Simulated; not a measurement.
# Sublimation growth of silicon carbide: vapour species, transport through an inert gas, growth rate and heat balance, step by step

A worked calculation. Computed by a small Python program that keeps every step. Command: `OMP_NUM_THREADS=1 python calculate.py 3120938 3120939 out.jsonl pvt walk`. One thread of a shared host (Intel(R) Xeon(R) Processor @ 2.30GHz), about 0.01 s of CPU time with the checks. Intermediate numbers are printed to about 7 digits and carried at full precision; extremes and crossings named in words are read from the listed rows.

One-dimensional transport from source to seed; both surfaces are in equilibrium with SiC and carbon. Silicon is in excess in the vapour, so the carbon flux sets the growth. Molar volume of SiC 12.47 cm^3/mol; masses 28.09, 68.18 and 52.11 g/mol for Si, Si2C and SiC2.

Inputs (values chosen for the exercise, of the order of those over SiC in contact with graphite):
```
quantity                             value      unit
A(Si)                                12.83         -
B(Si)                                27450         K
A(Si2C)                              14.87         -
B(Si2C)                              34220         K
A(SiC2)                              15.07         -
B(SiC2)                              34060         K
seed temperature T                    2580         K
source less seed temperature            44         K
gap L                                  5.5        cm
inert gas pressure p                  1100        Pa
diffusivity at 273 K and 1e5 Pa      0.095    cm^2/s
temperature exponent of D             1.72         -
sticking coefficient alpha            0.29         -
thermal conductivity of the crystal    0.2  W/(cm K)
heat released per mole of SiC          573    kJ/mol
boule length                           2.4        cm
```

Constants: k_B = 1.380649e-23 J/K; u = 1.6605390666e-27 kg; N_A = 6.02214076e+23 1/mol.

## Vapour at seed and source

log10(p_i/Pa) = A_i - B_i/T. Si/C = (p_Si + 2 p_Si2C + p_SiC2)/(p_Si2C + 2 p_SiC2); the carbon carried is p_Si2C + 2 p_SiC2.

pressures at the seed (Pa): Si 155.0476, Si2C 40.4049, SiC2 73.8669

pressures at the source (Pa): Si 233.8148, Si2C 67.4282, SiC2 122.9751

Si/C in the vapour at the seed = 1.646256

total at the source = 424.2180 Pa

ratio of carbon carried, source over seed = 1.665678

Si is the main species at the seed. Caution: the vapour is not dilute in the inert gas, so convective (Stefan) flow, left out here, raises the flux.

## Transport and growth rate

D = D0 (T_m/273)^n (1e5/p) at the mean temperature T_m. Flux of species i: J_i = (p_source - p_seed)/(R_d + R_i), R_d = k_B T_m L/D, R_i = 2 sqrt(2 pi m_i k_B T_m)/alpha for the two surfaces. Growth rate = (J_Si2C + 2 J_SiC2) V_m/N_A. Excess silicon = (J_Si + 2 J_Si2C + J_SiC2)/(J_Si2C + 2 J_SiC2) - 1.

D = 417.3109 cm^2/s

R_d/R_i for SiC2 = 49.12372

fluxes (1/(cm^2 s)): Si 1.639112e+17, Si2C 5.577606e+16, SiC2 1.016503e+17

growth rate = 0.1931284 mm/h

excess silicon per SiC grown = 0.4556066

time for the boule at this rate = 124.2696 h

Diffusion through the gas limits the rate. These fluxes carry 0.46 silicon atoms per SiC beyond what growth needs; they must escape or react with the walls, and the source is left rich in carbon.

## Self-heating of the growth face

The heat of growth q = rate x heat/V_m must flow back through the boule and raises its face by q h/k. With the back of the boule held at T, the face sits at T + x where x = q(T + x, dT - x) h/k; other heat flows are left out.

heat of growth at the first rate = 0.2465085 W/cm^2

rise of the face x = 2.809605 K

rate with self-heating = 0.1834334 mm/h

loss of rate = 5.020009 %

## Pressure as the throttle

The formulas are those given above.

Against the inert gas pressure:
```
p (Pa)    D (cm^2/s)  R_d/R_i for SiC2   rate (mm/h)
10      4.590420e+04      4.465793e-01  6.565324e+00
30      1.530140e+04      1.339738e+00  4.088169e+00
100     4.590420e+03      4.465793e+00  1.762361e+00
300     1.530140e+03      1.339738e+01  6.713459e-01
1000    4.590420e+02      4.465793e+01  2.120055e-01
3000    1.530140e+02      1.339738e+02  7.174780e-02
10000   4.590420e+01      4.465793e+02  2.164002e-02
30000   1.530140e+01      1.339738e+03  7.224435e-03
80000   5.738025e+00      3.572634e+03  2.710466e-03
```

The exponent d ln(rate)/d ln p is -0.43 between the first rows and -1.00 between the last; R_d equals R_i at p = 22 Pa. At 8e4 Pa the rate is 0.013 of that at 1000 Pa, which is why a high pressure can hold growth back during heat-up. Rows with p below a few times 420 Pa, the vapour pressure of the source, are outside the dilute model.

Checks made by the program: small-dT limit of the rate against the derivative of the pressures (relative difference 6e-06).
